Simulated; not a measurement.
Changing the pull rate V: crystal pulling from the melt: segregation, interface stability, heat balance and point-defect regime. Computed by a small Python program. Command: `OMP_NUM_THREADS=1 python calculate.py 3011526 3011527 out.jsonl pull sweep`. One thread of a shared host (Intel(R) Xeon(R) Processor @ 2.30GHz), about 0.02 s of CPU time with the checks.

A dilute solute; steady pulling with a flat interface unless it is found unstable.

Inputs (values chosen for the exercise, modelled on arsenic in silicon):
```
quantity                         value          unit
equilibrium coefficient k0        0.31             -
initial melt concentration C0  2.4e+20        1/cm^3
diffusivity in the melt D       0.0004        cm^2/s
kinematic viscosity nu          0.0025        cm^2/s
crystal rotation                    12           rpm
gradient in the melt G_L            18          K/cm
solid conductivity k_S            22.7       W/(m K)
melt conductivity k_L             58.3       W/(m K)
latent heat per volume L          4250        J/cm^3
melting point T_m                 1685             K
interface energy gamma            0.41         J/m^2
frozen fraction g                 0.49             -
critical ratio xi_c               0.15  mm^2/(min K)
```

Loss from the melt surface: none.

Constants: k_B = 1.380649e-23 J/K.

Method:
- delta = 1.61 D^(1/3) nu^(1/6) omega^(-1/2), omega = 2 pi rpm/60; k_eff = k0/[k0 + (1 - k0) exp(-V delta/D)] (Burton, Prim and Slichter); the melt at the interface is enriched by k_eff/k0.
- Axial profile: C_s = k_eff C0 (1 - g)^(k_eff - 1); bulk melt C_L = C_s/k_eff. Usable fraction: the g at which C_s has changed by 30 % from its first value (0.99 at most).
- k_S G_S = k_L G_L + L V; the largest rate for this G_S, with G_L = 0, is k_S G_S/L. Voronkov: the crystal grows vacancy-rich if V/G_S > xi_c and interstitial-rich if below; at fixed G_L the neutral rate solves V = xi_c G_S(V).
- Liquidus slope per concentration (van 't Hoff): |m| = k_B T_m^2 (1 - k0)/L. Solute gradient at the interface: G_C = (V/D) C_s (1 - k0)/k0. Constitutional supercooling sets in when |m| G_C > G_L. Critical C_s from the equality.
- Mullins-Sekerka for a thick solute layer: a ripple of wave number w grows if S(w) = -Gam w^2 - G* + |m| G_C (w* - V/D)/(w* - (1 - k0) V/D) > 0, Gam = gamma T_m/L, G* = (k_S G_S + k_L G_L)/(k_S + k_L), w* = V/(2D) + sqrt((V/(2D))^2 + w^2).
- The critical C_s is that at which the maximum of S over w is zero.

One run for each value; columns: (1) pull rate V (mm/min); (2) k_eff; (3) V/G_S (mm^2/(min K)); (4) critical C_s (1/cm^3); (5) critical C_s, Mullins-Sekerka (1/cm^3); (6) gradient in the solid G_S (K/cm):
```
(1)      (2)     (3)        (4)        (5)    (6)
0.10  0.3135  0.0203  3.050e+21  4.557e+21   49.3
0.15  0.3152  0.0295  2.033e+21  3.091e+21   50.9
0.23  0.3180  0.0431  1.326e+21  2.071e+21   53.4
0.36  0.3226  0.0626  8.471e+20  1.381e+21   57.5
0.55  0.3294  0.0868  5.545e+20  9.580e+20   63.4
0.84  0.3399  0.1160  3.631e+20  6.815e+20   72.4
1.30  0.3569  0.1498  2.346e+20  4.959e+20   86.8
2.00  0.3834  0.1841  1.525e+20  3.773e+20  108.6
3.00  0.4224  0.2145  1.017e+20  3.041e+20  139.8
```

Over the rows, k_eff rises from 0.313 to 0.422 (exponent d ln y / d ln x 0.014 between the first rows and 0.24 between the last); V/G_S (mm^2/(min K)) rises from 0.0203 to 0.215 (exponent d ln y / d ln x 0.92 between the first rows and 0.38 between the last); critical C_s (1/cm^3) falls from 3.05e21 to 1.02e20 (exponent d ln y / d ln x about -1.0 throughout). The exponent of critical C_s stays at -1: G_C is proportional to V. V/G_S grows more slowly than V because latent heat steepens G_S; its ceiling is k_S/L = 0.320 mm^2/(min K). It passes xi_c between 1.30 and 2.00 mm/min.

Caution (rows 0.100, 0.150, 0.230): a critical C_s above 1e21 /cm^3 lies outside the dilute theory and, for most dopants in silicon, above the solubility. Caution (rows 0.100, 0.150, 0.230, 0.360, 0.550, 0.840, 1.30, 2.00): the onset wavelength exceeds the stirred boundary layer, so flow cuts off the solute field assumed in this theory.

Extremes, crossings and ranges named in words are read from the listed rows.
